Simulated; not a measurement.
From one set of inputs to another, one input at a time: transient enhanced diffusion after implantation: plus-n interstitials, dissolving clusters and loss to the surface. Computed by a small Python program. Command: `OMP_NUM_THREADS=1 python calculate.py 3028213 3028214 out.jsonl ted ladder`. One thread of a shared host (Intel(R) Xeon(R) Processor @ 2.30GHz), about 0.01 s of CPU time with the checks.

The implant leaves n Q interstitials in clusters at depth R_p. While clusters last they hold the free interstitials at a supersaturation S = C_I/C_I*; interstitials drain to the surface, and the part f_I of the dopant diffusion that uses interstitials speeds up in proportion to S.

The inputs printed are set A. Set A is modelled on boron in silicon; the values taken over come from a set modelled on arsenic in silicon. Inputs not listed in the table keep their values of set A, so the rows need not describe a real material.

Inputs (values chosen for the exercise, modelled on boron in silicon): dopant prefactor D0 = 1.04 cm^2/s; dopant activation energy E = 3.53 eV; interstitial share f_I of the diffusion = 0.95; prefactor of D_I C_I* = 1.7e+26 1/(cm s); activation energy of D_I C_I* = 4.91 eV; prefactor S0 of the supersaturation = 2.3e-05; energy E_S of the supersaturation = 1.52 eV; implant dose Q = 9.4e+13 1/cm^2; interstitials kept per ion n = 1; depth of the damage R_p = 61 nm; surface recombination length L_s = 1.3 nm; starting width of the dopant profile sigma_0 = 7.2 nm; anneal (peak) temperature T = 1000 C; ramp rate = 100 C/s.

Anneal: spike.

Constants: k_B = 8.617333262e-05 eV/K.

Method:
- D* = D0 exp(-E/(k_B T)); D_I C_I* = P0 exp(-E_I/(k_B T)); S = 1 + S0 exp(E_S/(k_B T)); flux to the surface J = D_I C_I* (S - 1)/(R_p + L_s); D/D* = f_I S + (1 - f_I)/S, taking vacancies as depleted to 1/S. 1 nm = 1e-7 cm.
- Temperatures in kelvin are T(C) + 273.15.
- The clusters last tau = n Q/J. If they dissolve fully at this T, the extra budget is (D/D* - 1) D* tau.
- Spike: T rises from 600 C to the peak at the ramp rate and falls back at a third of that rate, without hold. Trapezoid rule with 4000 equal temperature steps each way. Integrate dN/dt = -J while N > 0 from N = n Q, and d(Dt)/dt = D* (D/D*) while N > 0, D* afterwards; sigma^2 = sigma_0^2 + 2 (Dt).

Each row keeps all changes above it:
```
input moved                                                                                                               from             to  budget (Dt) with the transient (cm^2)  final width sigma (nm)  extra budget if complete (cm^2)
set A                                                                                                                        -              -                              6.478e-13                   13.47                        9.857e-13
depth of the damage R_p (nm)                                                                                                61             31                              6.478e-13                   13.47                        5.111e-13
surface recombination length L_s (nm)                                                                                      1.3             24                              6.478e-13                   13.47                        8.702e-13
implant dose Q (1/cm^2)                                                                                                9.4e+13        1.2e+13                              1.884e-13                    9.46                        1.111e-13
starting width of the dopant profile sigma_0 (nm)                                                                          7.2             24                              1.884e-13                   24.77                        1.111e-13
prefactor of D_I C_I* (1/(cm s)) and activation energy of D_I C_I* (eV)                                          1.7e+26, 4.91    2e+26, 4.98                              2.634e-13                   25.07                        1.787e-13
prefactor S0 of the supersaturation and energy E_S of the supersaturation (eV)                                   2.3e-05, 1.52  5.2e-05, 1.49                              3.007e-13                   25.22                        1.789e-13
dopant prefactor D0 (cm^2/s) and dopant activation energy E (eV) and interstitial share f_I of the diffusion  1.04, 3.53, 0.95   7.99, 4, 0.4                              1.191e-14                   24.05                        7.704e-15
```

Budget (Dt) with the transient goes from 6.48e-13 to 1.19e-14, a factor 0.0184 in all. The largest single move comes from dopant prefactor D0 with dopant activation energy E with interstitial share f_I of the diffusion (a factor 0.0396), and prefactor of D_I C_I* with activation energy of D_I C_I* works against it (a factor 1.40). Final width sigma goes from 13.5 to 24.0, a factor 1.79 in all. The largest single move comes from starting width of the dopant profile sigma_0 (a factor 2.62), and implant dose Q works against it (a factor 0.702). Extra budget if complete goes from 9.86e-13 to 7.70e-15, a factor 0.00782 in all. The largest single move comes from dopant prefactor D0 with dopant activation energy E with interstitial share f_I of the diffusion (a factor 0.0431), and surface recombination length L_s works against it (a factor 1.70). The single moves hold for this order of the switches; the total does not depend on the order.

Caution (all rows): a constant S is a simplification: real clusters ripen, so S falls during the anneal; extrinsic diffusion, dopant clustering and the effect of the surface on the dopant profile are ignored.

Extremes, crossings and ranges named in words are read from the listed rows.
